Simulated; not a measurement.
# Diffusion-limited precipitation (Ham) of oxygen in silicon, with curvature and internal gettering, step by step

A worked calculation. Computed by a small Python program that keeps every step. Command: `OMP_NUM_THREADS=1 python calculate.py 3026537 3026538 out.jsonl oxyprecip walk`. One thread of a shared host (Intel(R) Xeon(R) Processor @ 2.30GHz), about 0.02 s of CPU time with the checks. Intermediate numbers are printed to about 6 digits and carried at full precision; extremes and crossings named in words are read from the listed rows.

N equal spheres grow from a supersaturated solution; each draws the steady flux of an isolated sphere, and the matrix concentration C falls as they grow.

Inputs (values chosen for the exercise, modelled on interstitial oxygen and iron in Czochralski silicon):
```
quantity                                 value    unit
oxygen concentration C0                1.1e+18  1/cm^3
solubility prefactor                   8.2e+22  1/cm^3
solubility energy                         1.53      eV
diffusion prefactor                       0.11  cm^2/s
diffusion energy                          2.55      eV
oxygen density in the precipitate C_p  4.6e+22  1/cm^3
interface energy gamma                    0.32   J/m^2
precipitate density N                  1.2e+08  1/cm^3
starting radius r0                           3      nm
temperature T                              950       C
time t                                      19       h
metal diffusion prefactor               0.0011  cm^2/s
metal diffusion energy                   0.685      eV
gettering temperature T_g                  500       C
```

Constants: k_B = 8.617333262e-05 eV/K; k_B = 1.380649e-23 J/K.

## Solubility, diffusivity and critical radius

C* and D are prefactor x exp(-energy/(k_B T)); S = C0/C*; capillary length l = 2 gamma/(C_p k_B T); critical radius r_c = l/ln S (strain ignored). Temperatures in kelvin are T(C) + 273.15.

solubility C* = 4.07111e+16 1/cm^3

diffusivity D = 3.42419e-12 cm^2/s

supersaturation S = 27.0196

capillary length l = 0.823871 nm

critical radius r_c = 0.249918 nm

r0 is 12.00 times r_c, so the particles grow. Caution: a critical radius of a few angstrom is a cluster of a few atoms, where a continuum interface energy is only a guide.

## Ham scales

Final radius without curvature: r_f = (r0^3 + 3 (C0 - C*)/(4 pi N C_p))^(1/3); time constant tau = 1/(4 pi N D r_f). Early law: r^2 = r0^2 + 2 D t (C0 - C*)/C_p.

final radius r_f = 357.818 nm

time constant tau = 1503.44 h

radius from the early law = 32.9803 nm

## Growth for the time t

dr/dt = D (C - C* exp(l/r))/(C_p r), C = C0 - (4 pi/3) N C_p (r^3 - r0^3), integrated adaptively (tolerance 1e-10); oxygen precipitated = C0 - C, its share of the excess = (C0 - C)/(C0 - C*).

radius r = 32.9453 nm

oxygen precipitated = 8.26193e+14 1/cm^3

share of the excess precipitated = 7.79951e-04

t/tau = 0.0126: depletion is not yet felt.

## Full kinetics against the limiting laws

Share precipitated = (4 pi/3) N C_p (r^3 - r0^3)/(C0 - C*). Early law as above; Avrami form 1 - exp(-(2t/(3 tau))^(3/2)), which has the early slope for r0 = 0; late law 1 - share proportional to exp(-t/tau). Early-law shares above 1 are formal, as that law ignores depletion.

Course of precipitation:
```
t/tau    t (h)   r (nm)  share, full  share, early law  share, Avrami
0.03     45.10   50.633  2.83279e-03       2.84276e-03    2.82443e-03
0.10    150.34   92.089  1.70459e-02       1.72399e-02    1.70660e-02
0.20    300.69  129.404  4.72987e-02       4.87244e-02    4.75203e-02
0.40    601.38  179.866  1.27015e-01       1.37760e-01    1.28645e-01
0.70   1052.41  230.096  2.65913e-01       3.18865e-01    2.72975e-01
1.00   1503.44  264.484  4.03844e-01       5.44416e-01    4.19770e-01
1.50   2255.16  301.711  5.99497e-01       1.00010e+00    6.32121e-01
2.00   3006.88  323.883  7.41612e-01       1.53972e+00    7.85533e-01
3.00   4510.32  345.344  8.99018e-01       2.82857e+00    9.40894e-01
4.00   6013.75  353.223  9.61966e-01       4.35482e+00    9.87153e-01
```

The share grows as t^1.47 between the second and third rows (3/2 for negligible r0). The early law is within 10 % in 4 of the 10 rows. Between the last rows 1 - share decays at a rate 0.98/tau (1/tau in the late limit without curvature). The Avrami form gives 0.632 against 0.599 at 1.5 tau and 0.987 against 0.962 at 4 tau; its exponent keeps growing as t^(3/2), and it leaves out the curvature that keeps some oxygen in solution.

## Gettering of a fast metal

The precipitates act as perfect sinks: tau_g = 1/(4 pi N r D_m) with r after the time t, D_m = prefactor x exp(-energy/(k_B T_g)); mean spacing N^(-1/3).

metal diffusivity D_m = 3.76895e-08 cm^2/s

gettering time tau_g = 5340.66 s

mean spacing = 20.2740 um

Caution: one size class, no nucleation, no strain and no self-interstitials: real distributions coarsen, and the sinks work only while the metal is supersaturated.

Checks made by the program: integration without curvature against Ham's closed form (relative difference 2e-10).
